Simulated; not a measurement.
Worked calculation: hydrogen passivation and dissociation of interface defects with a spread of activation energies. Computed by a small Python program that keeps every step. Command: `OMP_NUM_THREADS=1 python calculate.py 3018910 3018911 out.jsonl passivation walk`. One thread of a shared host (Intel(R) Xeon(R) Processor @ 2.30GHz), about 0.01 s of CPU time with the checks. Intermediate numbers are printed to about 7 digits and carried at full precision; extremes and crossings named in words are read from the listed rows.

Active defects P react as P + H2 -> HP + H and HP -> P + H; released atomic hydrogen is removed. All defects start active. Activation energies are normally distributed, independently for the two reactions.

Inputs (values chosen for the exercise, close to those used for dangling bonds at Si/SiO2):

| quantity | value | unit |
|---|---|---|
| defect density N_0 | 9.1e+11 | cm^-2 |
| mean passivation energy E_f | 1.54 | eV |
| spread s_f | 0.12 | eV |
| prefactor k_f0 | 1.1e-08 | cm^3/s |
| mean dissociation energy E_d | 2.65 | eV |
| spread s_d | 0.097 | eV |
| prefactor k_d0 | 2.2e+13 | 1/s |
| dissolved hydrogen [H2] | 4.5e+16 | cm^-3 |
| anneal temperature T | 950 | K |
| anneal time t | 2100 | s |

Ambient: hydrogen.

Constants: k_B = 8.617333262e-05 eV/K.

## Sites at the mean energies

a = k_f0 [H2] exp(-E_f/k_B T), b = k_d0 exp(-E_d/k_B T); the active share of one kind of site is b/(a + b) + (a/(a + b)) exp(-(a + b) t).

passivation rate a = 3.348571 1/s

dissociation rate b = 0.1923508 1/s

active share, single energy = 0.05432225

steady active share, single energy = 0.05432225

## A five-point average

Gauss-Hermite nodes for a unit normal variable, z = 0, +/-1.355626, +/-2.856970 with weights 0.533333, 0.222076, 0.011257; E_f + s_f z is varied at the mean E_d.

Nodes:

| z | weight | energy (eV) | rate (1/s) | active share |
|---|---|---|---|---|
| -2.856970 | 0.011257 | 1.197164 | 2.206057e+02 | 8.711617e-04 |
| -1.355626 | 0.222076 | 1.377325 | 2.442620e+01 | 7.813248e-03 |
| 0.000000 | 0.533333 | 1.540000 | 3.348571e+00 | 5.432225e-02 |
| 1.355626 | 0.222076 | 1.702675 | 4.590534e-01 | 2.952864e-01 |
| 2.856970 | 0.011257 | 1.882836 | 5.082791e-02 | 7.909854e-01 |

active share, five points = 0.1051969

Caution: the spread exceeds 1.3 k_B T, so the integrand is step-like and five points are a rough average.

## Average over the spread

Full average: z from -5 to 5 in steps of 0.125 with normalised weights exp(-z^2/2), energy = mean + spread x z, over both energies.

active share = 0.1331457

active defects = 1.211626e+11 cm^-2

The spread changes the active share from 0.0543 to 0.133: sites that passivate slowly or dissociate easily weigh most in the average.

## Isochronal anneals

The formulas are those given above.

Same time, other temperatures:

| T (K) | a (1/s) | b (1/s) | active share, single energy | active share, spread |
|---|---|---|---|---|
| 450 | 2.801330e-09 | 4.610297e-17 | 9.999941e-01 | 0.9994368 |
| 525 | 8.151844e-07 | 8.008337e-13 | 9.982896e-01 | 0.9729121 |
| 600 | 5.743472e-05 | 1.211720e-09 | 8.863771e-01 | 0.7253176 |
| 675 | 1.571971e-03 | 3.602690e-07 | 3.703399e-02 | 0.2343218 |
| 750 | 2.219528e-02 | 3.429307e-05 | 1.542678e-03 | 0.0312869 |
| 825 | 1.936508e-01 | 1.425753e-03 | 7.308685e-03 | 0.0410948 |
| 900 | 1.177565e+00 | 3.184753e-02 | 2.633307e-02 | 0.0875415 |
| 975 | 5.424256e+00 | 4.411274e-01 | 7.520862e-02 | 0.1604615 |
| 1050 | 2.008771e+01 | 4.197421e+00 | 1.728391e-01 | 0.2585882 |
| 1125 | 6.247537e+01 | 2.957639e+01 | 3.213017e-01 | 0.3739194 |

The active share is lowest, 0.0313, at 750 K of those listed: below, passivation is too slow for this time, and above, dissociation competes. A single energy would promise 0.00154 (at 750 K), so among these rows the spread raises the floor by a factor 20.

## Isothermal kinetics

Times are decades about 1/(a + b) of the mean site. The last column is the part of the change still to come; rows stop once it is below 1e-5.

Against time:

| t (s) | active share, single energy | active share, spread | unreacted part |
|---|---|---|---|
| 3.00e-04 | 0.9989960 | 0.9970939 | 9.966475e-01 |
| 3.00e-03 | 0.9900075 | 0.9732586 | 9.691512e-01 |
| 3.00e-02 | 0.9046945 | 0.8211933 | 7.937292e-01 |
| 3.00e-01 | 0.3812128 | 0.4152895 | 3.254800e-01 |
| 3.00e+00 | 0.0543453 | 0.1544089 | 2.452911e-02 |
| 3.00e+01 | 0.0543222 | 0.1332261 | 9.271003e-05 |

A single energy finishes within about two decades of time. With the spread the unreacted part is 0.97 at 0.003 s and still 0.025 at 3 s, where one energy leaves 2.4e-5: a width of s/k_B T = 1.47 in ln(rate) stretches the decay only mildly.

Checks made by the program: the average on a grid twice as fine (relative difference 4e-07).
